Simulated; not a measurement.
# Worked calculation: p-channel MOS with a buried SiGe layer: buried and surface channels

Computed by a small program: `OMP_NUM_THREADS=1 python calculate.py 2042027 2042028 out.jsonl`, one thread of a shared Intel Xeon 2.30GHz, about 0.02 s for the whole run. Printed values are rounded.

Gate, insulator, undoped silicon cap (tc), undoped SiGe layer (tw), n-type body with full ionisation. One permittivity for all semiconductor layers. u is the upward band bending at the top of the SiGe layer, where the buried holes p2 sit as a sheet; the surface holes p1 sit at the insulator. Each sheet is one two-dimensional band: p = D Vt ln(1 + exp(eta)), D = m m0 q/(pi hbar^2). E0 = Eg - Vt ln(Nc/Nd) is the height of the Fermi level above the valence edge in the neutral body. Cox = eps0 eox/tox.

Parameters, values chosen for the exercise; band and dielectric values close to those of silicon: temperature T = 350 K; band gap Eg = 1.13 eV; relative permittivity eps_r = 11.9; conduction-band density of states at T Nc = 3.54e19 cm^-3; relative permittivity of the gate insulator (close to silicon dioxide) eox = 3.9; insulator thickness tox = 2.7 nm; donor density of the body below the channel Nd = 1.3e18 cm^-3; flat-band voltage Vfb = 0.13 V; germanium fraction of the buried layer x = 0.28; valence-band offset per unit of x kv = 0.78 eV; silicon cap thickness tc = 2.6 nm; thickness of the SiGe layer tw = 8.8 nm; density-of-states mass of holes at the surface m1 = 0.49 m0; density-of-states mass of holes in the SiGe m2 = 0.3 m0; hole mobility at the surface u1 = 70 cm^2/(V s); hole mobility in the SiGe u2 = 350 cm^2/(V s); quantisation energy, taken equal in both channels Eq = 0.02 eV; gate voltage Vg = -1.24 V.

Constants: q = 1.602176634e-19 C, kB = 1.380649e-23 J/K, hbar = 1.054571817e-34 J s, m0 = 9.1093837015e-31 kg, Vt = kB T/q, eps0 = 8.8541878128e-14 F/cm where lengths are in cm. Results are converted to the units shown.

Range of the model: Fixed quantisation energies and sheet charges are rough: real levels rise with the field, and thin caps let the two channels merge.

## Starting value

u = 0.77 V.

u at the start = 0.77 V

## Iteration 1: new u

Depletion below the SiGe: u - Vt = q Nd W^2/(2 eps0 eps_r) + q Nd W tw/(eps0 eps_r); N_dep = Nd W; eta2 = (u + kv x - Eq - E0)/Vt; us = u + q (N_dep + p2) tc/(eps0 eps_r); eta1 = (us - Eq - E0)/Vt; Vg = Vfb - us - q (N_dep + p1 + p2)/Cox. Newton step u(new) = u - (Vg(u) - Vg)/s, s = dVg/du by central differences over 1e-6 V.

W = 19.9397 nm
N_dep = 2.59216e12 cm^-2
p2 = 4.56154e11 cm^-2
us = 0.890517 V
p1 = 3.07694e10 cm^-2
Vg(u) = -1.14625 V
s = -3.93602
u after iteration 1 = 0.793820 V

## Iteration 2: new u

As before.

W = 20.3560 nm
N_dep = 2.64627e12 cm^-2
p2 = 9.40608e11 cm^-2
us = 0.935629 V
p1 = 1.36141e11 cm^-2
Vg(u) = -1.27203 V
s = -7.14158
u after iteration 2 = 0.789335 V

## Iteration 3: new u

As before.

W = 20.2780 nm
N_dep = 2.63615e12 cm^-2
p2 = 8.23772e11 cm^-2
us = 0.926125 V
p1 = 9.96376e10 cm^-2
Vg(u) = -1.24204 V
s = -6.26295
u after iteration 3 = 0.789009 V

## Course of the iteration

Stop when the step is below 1e-10 V, or after 40 iterations.

Course of the iteration:

| iteration | u before the step (V) | step (V) |
|---|---|---|
| 1 | 0.77 | 0.0238 |
| 2 | 0.793820 | -4.48e-3 |
| 3 | 0.789335 | -3.26e-4 |
| 4 | 0.789009 | -1.49e-6 |
| 5 | 0.789007 | -3.10e-11 |

Converged in 5 iterations.

## Hole sheets and mean mobility

converged u = 0.789007 V

Depletion below the SiGe: u - Vt = q Nd W^2/(2 eps0 eps_r) + q Nd W tw/(eps0 eps_r); N_dep = Nd W; eta2 = (u + kv x - Eq - E0)/Vt; us = u + q (N_dep + p2) tc/(eps0 eps_r); eta1 = (us - Eq - E0)/Vt; Vg = Vfb - us - q (N_dep + p1 + p2)/Cox. Share p2/(p1 + p2); mean mobility (u1 p1 + u2 p2)/(p1 + p2); field in the cap q (N_dep + p2)/(eps0 eps_r).

p2 = 8.15760e11 cm^-2
p1 = 9.74530e10 cm^-2
share in the SiGe = 89.3286 %
mean mobility = 320.120 cm^2/(V s)
field in the cap = 0.524784 MV/cm
drop across the cap = 0.136444 V

The drop across the cap is 0.625 of the offset kv x = 0.218 eV, so the surface is the shallower well for holes.
